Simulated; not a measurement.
Inside a calculation. Model: interstitial-substitutional diffusion of a fast metal impurity in a wafer (kick-out and dissociative mechanisms). Computed by a small Python program that keeps every step. Command: `OMP_NUM_THREADS=1 python calculate.py 3019330 3019331 out.jsonl kickout walk`. One thread of a shared host (Intel(R) Xeon(R) Processor @ 2.30GHz), about 0.3 s of CPU time with the checks. Intermediate numbers are printed to about 6 digits and carried at full precision; extremes and crossings named in words are read from the listed rows.

The metal moves as an interstitial A_i and dissolves on lattice sites either by kicking out a self-interstitial (A_i = A_s + I) or by filling a vacancy (A_i + V = A_s). With A_i at its solubility, local equilibrium and c = C_s/C_s*, self-interstitials and vacancies obey C_I/C_I* = 1/c and C_V/C_V* = c.

Inputs (values chosen for the exercise, loosely like those of a heavy transition metal in silicon):
```
quantity                            value      unit
prefactor of D_i C_i*             6.5e+22  1/(cm s)
energy of D_i C_i*                   3.13        eV
prefactor of D_I C_I*             1.4e+26  1/(cm s)
energy of D_I C_I*                   4.93        eV
prefactor of D_V C_V*             4.2e+22  1/(cm s)
energy of D_V C_V*                   4.15        eV
prefactor of the solubility C_s*  2.3e+24    1/cm^3
energy of C_s*                       2.11        eV
temperature T                         900         C
wafer thickness d                     525        um
time t                              16000         s
```

Constants: k_B = 8.617333262e-05 eV/K.

## Effective diffusivities

Each transport product and the solubility is prefactor x exp(-energy/(k_B T)). D_A = D_i C_i*/C_s*, D_K = D_I C_I*/C_s*, D_F = D_V C_V*/C_s*. Temperatures in kelvin are T(C) + 273.15.

solubility C_s* = 1.98290e+15 1/cm^3

D_A = 1.17309e-06 cm^2/s

D_K = 4.67583e-11 cm^2/s

D_F = 3.14638e-11 cm^2/s

D_A is 15000 times D_K + D_F: in a crystal free of sinks, and as long as D_K/c stays well below D_A, the removal of self-interstitials or the supply of vacancies limits its uptake.

## Diffusivity against concentration

In defect-free silicon dc/dt = d/dx [(D_K/c^2 + D_F) dc/dx], c = 1 at both faces. D_K = D_I C_I*/C_s* and D_F = D_V C_V*/C_s*. The two terms are equal at c* = sqrt(D_K/D_F). Take c = 1, 0.5, 0.2, 0.1, 0.03 and 0.01.

c* = 1.21906

Effective diffusivity (cm^2/s):
```
c     kick-out term        total
1.00    4.67583e-11  7.82220e-11
0.50    1.87033e-10  2.18497e-10
0.20    1.16896e-09  1.20042e-09
0.10    4.67583e-09  4.70729e-09
0.03    5.19537e-08  5.19851e-08
0.01    4.67583e-07  4.67614e-07
```

c* exceeds 1, so kick-out leads at every c reached in in-diffusion.

## Closed forms

Pure kick-out: the centre rises as c_m = (2/d) sqrt(pi D_K t) while c_m is small. Pure dissociative or sink-rich cases give erfc profiles with depth 2 sqrt(D_F t) or 2 sqrt(D_A t). The short time that the interstitial metal needs to fill the wafer is neglected.

centre value c_m, closed form = 0.0584030

depth 2 sqrt(D_F t) = 14.1904 um

depth 2 sqrt(D_A t) = 2740.03 um

Caution: the depth 2 sqrt(D_A t) exceeds half the wafer, so in a sink-rich wafer the profiles from the two faces overlap and a single erfc no longer holds.

## Profile at time t

Numerical solution on half the wafer: 70 cells graded towards the face (edges at (d/2)(j/70)^2.5), flux = -gradient of the potential u = -D_K/c + D_F c, start c = 1e-4, stiff integration with tolerance 1e-6; results hold three digits (further zeros are padding). Metal per area = 2 C_s* x integral of c over the half wafer.

Profile:
```
depth (um)       c  erfc with D_F alone
0.53         0.945                0.958
1.3          0.872                0.897
2.6          0.766                0.796
7.9          0.493                0.431
26           0.221              0.00957
52           0.133             2.19e-07
100         0.0856               < 1e-7
180         0.0634               < 1e-7
250         0.0585               < 1e-7
```

centre value c, numerical = 0.0584

metal dissolved per area = 1.24e+13 1/cm^2

c drops to 0.493 within 3 % of the half thickness and is 0.0584 at the centre: a U-shaped profile, since D_K/c^2 is small at the faces and large inside. The closed form gives 0.0584 at the centre.

Checks made by the program: numerical centre value without vacancies against the square-root law, at c_m = 0.03 (relative difference 3e-03).
